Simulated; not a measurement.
Worked calculation: surface segregation during layer-by-layer epitaxy: two-layer exchange kinetics and the shape of quantum wells and delta layers. Computed by a small Python program that keeps every step. Command: `OMP_NUM_THREADS=1 python calculate.py 3014344 3014345 out.jsonl mbeseg walk`. One thread of a shared host (Intel(R) Xeon(R) Processor @ 2.30GHz), about 0.03 s of CPU time with the checks. Intermediate numbers are printed to about 6 digits and carried at full precision; extremes and crossings named in words are read from the listed rows.

Atoms A and B exchange only between the growing layer and the one below it. B is supplied for N layers, then pure A follows.

Inputs (values chosen for the exercise, close to those used for indium in GaAs): barrier E1 for B to move up = 1.74 eV; segregation energy E_s = 0.22 eV; attempt frequency nu = 10 THz; growth rate G = 0.09 layers/s; share x0 of B in the flux during the well = 0.27; layers in the well N = 6; layer thickness = 2.83 angstrom; temperature T = 500 C.

Constants: k_B = 8.617333262e-05 eV/K.

## Exchange rates

p1 = nu exp(-E1/(k_B T)) (B up, A down), p2 = nu exp(-(E1 + E_s)/(k_B T)) (B down); time per layer tau = 1/G; K = p1/p2. Temperatures in kelvin are T(C) + 273.15. Dilute equilibrium share passed up per layer R_eq = K/(1 + K).

p1 = 45.4789 1/s

p2 = 1.67394 1/s

p1 tau = 505.321

K = 27.1688

R_eq = 0.964500

Exchange is fast against growth: the two layers are near equilibrium.

## The second layer

Each layer is deposited complete with B share x_dep and then exchanges for the time tau = 1/G with the layer below, whose share is b (total c = s + b fixed): ds/dt = p1 b (1 - s) - p2 s (1 - b), s(0) = x_dep. With the roots s1 < s2 of the right side, (s - s1)/(s - s2) = [(s(0) - s1)/(s(0) - s2)] exp(-(p1 - p2)(s2 - s1) tau). The lower layer is then buried with c - s, and s becomes the b of the next layer. Layer 1 is deposited on pure A with share x0; with nothing to lift from below, take b = 0 and s(0) = x0 for it. Then layer 2 has x_dep = x0.

share in layer 1 after its exchange = 0.257403

root s1 for layer 2 = 0.492866

root s2 for layer 2 = 1.11096

share in layer 2 after its exchange = 0.492866

share buried in layer 1 = 0.0345361

## Buried profile

In the dilute tail each layer passes up the share R = R_eq (1 - exp(-(p1 + p2) tau)); decay length = -layer thickness/ln R. Index 0 is the last layer of pure A below the well. Share of B outside the intended layers 1..N = 1 - (sum over 1..N)/(N x0).

Share of B:
```
layer  intended    buried
0          0.00  0.012597
1          0.27  0.034536
2          0.27  0.075021
3          0.27  0.141004
4          0.27  0.209068
5          0.27  0.248119
6          0.27  0.117019
7          0.00  0.080009
8          0.00  0.061659
9          0.00  0.050412
10         0.00  0.042695
11         0.00  0.037016
12         0.00  0.032632
16         0.00  0.021804
21         0.00  0.014861
31         0.00  0.008199
```

share passed up R = 0.964500

decay length = 78.2941 angstrom

peak share (largest buried share) = 0.248119

share of B outside the well = 0.490885

The peak reaches 92 % of x0. B is missing at the lower interface and trails into the cap. Caution: the floating layer fills towards saturation, so the dilute decay length holds only far out in the tail. Caution: two-layer exchange with complete layers is a simplification that can understate segregation at low temperature; desorption, step-edge exchange and surfactants are left out.

## Kinetic against equilibrium segregation over temperature

R_eq = K/(1 + K).

Segregation:
```
T (C)       p1 tau      R_eq         R  decay length (angstrom)  peak share
380    4.16604e+00  0.980329  0.966340                   82.654    0.248933
420    2.48032e+01  0.975474  0.975474                  113.965    0.253362
460    1.21548e+02  0.970178  0.970178                   93.474    0.250543
500    5.05321e+02  0.964500  0.964500                   78.294    0.248119
540    1.82602e+03  0.958498  0.958498                   66.765    0.246154
580    5.84960e+03  0.952231  0.952231                   57.817    0.244633
620    1.68833e+04  0.945752  0.945752                   50.740    0.243509
660    4.44964e+04  0.939111  0.939111                   45.049    0.242728
```

The decay length peaks at 420 C among these rows: below, exchange is too slow; above, equilibrium rules and K = exp(E_s/(k_B T)) falls. Caution: in the hottest rows B can desorb, which is left out.

Checks made by the program: closed form against integration of the exchange equation (relative difference below 1e-10); conservation of B (relative difference below 1e-10).
